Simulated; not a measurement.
# Photoconductance decay in a wafer: bulk and surface recombination modes, and iron detection by pair splitting, step by step

A worked calculation. Computed by a small Python program that keeps every step. Command: `OMP_NUM_THREADS=1 python calculate.py 3111977 3111978 out.jsonl pcd walk`. One thread of a shared host (Intel(R) Xeon(R) Processor @ 2.30GHz), about 0.01 s of CPU time with the checks. Intermediate numbers are printed to about 6 digits and carried at full precision; extremes and crossings named in words are read from the listed rows.

Both faces of the wafer have the same S; injection is low and all coefficients are constant. x runs from -W/2 to W/2.

Inputs (values chosen for the exercise, modelled on p-type silicon):
```
quantity                                   value         unit
thickness W                                  300   micrometre
diffusivity D                               20.2       cm^2/s
bulk lifetime tau_b without iron             340  microsecond
surface recombination velocity S           12000         cm/s
absorption coefficient alpha                1600         1/cm
iron density [Fe]                        1.4e+11       1/cm^3
electron cross section of Fe_i           4.2e-15         cm^2
effective electron cross section of FeB  4.1e-16         cm^2
thermal velocity v_th                    1.1e+07         cm/s
boron density N_A                        4.8e+16       1/cm^3
storage temperature T                        310            K
```

Constants: k_B = 8.617333262e-05 eV/K.

## Newton steps for the first mode

h = S W/(2 D). Solve f(b) = b sin b - h cos b = 0 from b = (pi/2) sqrt(h/(h + pi^2/4)), with f'(b) = (1 + h) sin b + b cos b; four steps.

h = 8.91089

Steps:
```
step        b  residual f(b)
0     1.39009   -2.34082e-01
1     1.41350    1.37036e-04
2     1.41348              0
3     1.41348              0
4     1.41348              0
```

## Decay rates of the even modes

Even modes cos(a x) obey b tan b = S W/(2 D) with b = a W/2, odd modes sin(a x) obey -b cot b = S W/(2 D); each decays at the rate 1/tau_b + D a^2.

The first four even modes: b, surface rate and decay time:
```
n      b_n  surface rate D a^2 (1/s)  decay time (microsecond)
0   1.4135               1.79370e+05                   5.48513
1   4.2659               1.63377e+06                   0.61098
2   7.1760               4.62312e+06                   0.21617
3  10.1455               9.24090e+06                   0.10818
```

## Effective lifetime

tau_eff is the decay time of the first mode. The surface time is 1/(D a^2) of that mode; shortcuts for it are W/(2 S), W^2/(pi^2 D) and their sum, whose error is sum/surface time - 1.

tau_eff = 5.48513 microsecond

surface time = 5.57507 microsecond

W/(2 S) = 1.25 microsecond

W^2/(pi^2 D) = 4.51431 microsecond

error of the sum = 3.39446 %

tau_eff/tau_b = 0.0161327

The surfaces are fast, and diffusion to them sets the surface time. tau_eff is only 0.016 of tau_b, so it understates the bulk lifetime.

## Weights of the modes

Light from one face makes n(x, 0) proportional to exp(-alpha (x + W/2)). Only even modes carry the thickness average: weight c_n = [sin b/b] int n cos(a x) dx / (int cos^2(a x) dx x mean n), with int exp(-alpha (x + W/2)) cos(a x) dx = [alpha cos b (1 - E) + a sin b (1 + E)]/(alpha^2 + a^2), E = exp(-alpha W), and int cos^2 = W/2 + sin(2 b)/(2 a).

weights c_0 to c_5: 0.269666  0.222418  0.160455  0.108414  0.071837  0.047800

## The decay curve

Mean density = sum_n c_n exp(-t/tau_n) over 60 modes; the local decay time is -1/(d ln n/dt).

Decay:
```
t / (W^2/(pi^2 D))  t (microsecond)  mean density/start  local decay time (microsecond)
0.02                        0.09029            0.635241                         0.35873
0.05                        0.22572            0.484844                         0.66975
0.10                        0.45143            0.376215                         1.14844
0.20                        0.90286            0.281974                         2.06740
0.50                        2.25716            0.184230                         4.42315
1.00                        4.51431            0.118550                         5.43483
2.00                        9.02862            0.051996                         5.48505
```

The local decay time goes from 0.359 to 5.49 microsecond against tau_eff = 5.49. Early on higher modes speed the decay, so a fit must start late.

## Iron from pair splitting

Low-injection rates add: 1/tau = 1/tau_eff + v_th sigma [Fe], with sigma of FeB before and of Fe_i after the pairs are split; [Fe] = C (1/tau_after - 1/tau_before), C = 1/(v_th (sigma_i - sigma_FeB)); a 1 % change needs about [Fe] = 0.01 C/tau_eff. The value for FeB is an effective one that includes re-emission from its level.

lifetime with pairs = 5.46619 microsecond

lifetime after splitting = 5.29719 microsecond

factor C = 2.39866e+13 microsecond/cm^3

drop of the lifetime = 3.09176 %

[Fe] for a 1 % change at this tau_eff = 4.37302e+10 1/cm^3

The other recombination paths cancel in the difference of rates, but they set how large the change is: 3.1 % asks for a careful measurement.

## Pairs form again

Association time tau_a = 5.7e5 (T/N_A) exp(0.66 eV/(k_B T)) s with T in K and N_A in 1/cm^3 (an empirical form); the unpaired share is exp(-t/tau_a).

tau_a = 3.29378 min

time until 5 % have paired = 10.1369 s

time until 99 % have paired = 0.252807 h

Checks made by the program: Newton steps against bracketing (relative difference below 1e-10); sum of 400 weights (relative difference 8e-07).
